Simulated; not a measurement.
Changing the temperature T: band-to-band tunnelling and avalanche in a reverse-biased abrupt junction. Computed by a small Python program. Command: `OMP_NUM_THREADS=1 python calculate.py 3001173 3001174 out.jsonl zener sweep`. One thread of a shared host (Intel(R) Xeon(R) Processor @ 2.30GHz), about 0.02 s of CPU time with the checks.

Direct Kane tunnelling in the local field (for indirect gaps the mass is an effective fit) and one ionisation coefficient for both carriers. N is the doping of the light side, or N_A N_D/(N_A + N_D) for the symmetric junction; the built-in voltage is taken as E_g/e.

Inputs (values chosen for the exercise, modelled on SiGe):
```
quantity,value,unit
"band gap at 300 K, E_g",0.923,eV
"gap narrowing with temperature, -dE_g/dT",0.32,meV/K
reduced tunnelling mass m_r,0.13,m_0
permittivity eps,13.5,-
ionisation prefactor a,2.8e+06,1/cm
"ionisation field at 300 K, b",1.56e+06,V/cm
relative rise of b with temperature,4.4,1e-4/K
effective doping N,6.3e+17,1/cm^3
reverse bias V_R,2.9,V
"current density that defines tunnel breakdown, J_0",1,A/cm^2
```

Junction: symmetric.

Constants: eps_0 = 8.8541878128e-12 F/m; e = 1.602176634e-19 C; m_0 = 9.1093837015e-31 kg; hbar = 1.054571817e-34 J s.

Method:
- E_g(T) = E_g - (T - 300 K)(-dE_g/dT); b(T) = b [1 + (rise)(T - 300 K)]; w = sqrt(2 eps eps_0 (V_R + E_g/e)/(e N)); F_m = 2 (V_R + E_g/e)/w; the field falls linearly from F_m to 0 on both sides.
- Kane: G(F) = A F^2 exp(-B/F), A = e^2 sqrt(m_r)/(18 pi hbar^2 sqrt(E_g)), B = pi sqrt(m_r) E_g^(3/2)/(2 e hbar), SI units; J = e int G dx x V_R/(V_R + E_g/e), the last factor making J vanish at zero bias; int G dx = (w/F_m) int_0^F_m G dF by 64 Gauss-Legendre points.
- Avalanche: I = (w/F_m) int_0^F_m a exp(-b/F) dF by 64 Gauss-Legendre points, M = 1/(1 - I), breakdown at I = 1.
- V_Z solves J = J_0 and V_A solves I = 1; the lower one is the breakdown voltage; temperature coefficients by a central difference of +/- 10 K.

One run for each value:
```
temperature T (K),tunnel current density (A/cm^2),tunnel breakdown V_Z (V),avalanche breakdown V_A (V)
150,0.0002715,6.4963,2.3485
200,0.0004822,6.1964,2.4775
250,0.0008546,5.9051,2.6078
300,0.0015106,5.6223,2.7393
350,0.0026638,5.3479,2.8722
400,0.0046854,5.0817,3.0064
450,0.0082200,4.8237,3.1418
```

Over the rows, tunnel current density (A/cm^2) rises from 2.71e-4 to 0.00822 (exponent d ln y / d ln x 2.0 between the first rows and 4.8 between the last); tunnel breakdown V_Z (V) falls from 6.50 to 4.82 (exponent d ln y / d ln x -0.16 between the first rows and -0.44 between the last); avalanche breakdown V_A (V) rises from 2.35 to 3.14 (exponent d ln y / d ln x 0.19 between the first rows and 0.37 between the last). J changes by a factor 30.3 over 300 K, only through E_g; a current activated by half the gap at 300 K would change by about 1e10.

Caution (rows 150, 200, 250, 300, 350): the bias lies beyond avalanche breakdown (I > 1), so the junction cannot hold it. Caution (all rows): V_A is below about 5 E_g/e, where the local law understates it, since it ignores the distance a carrier needs to reach the ionisation energy.
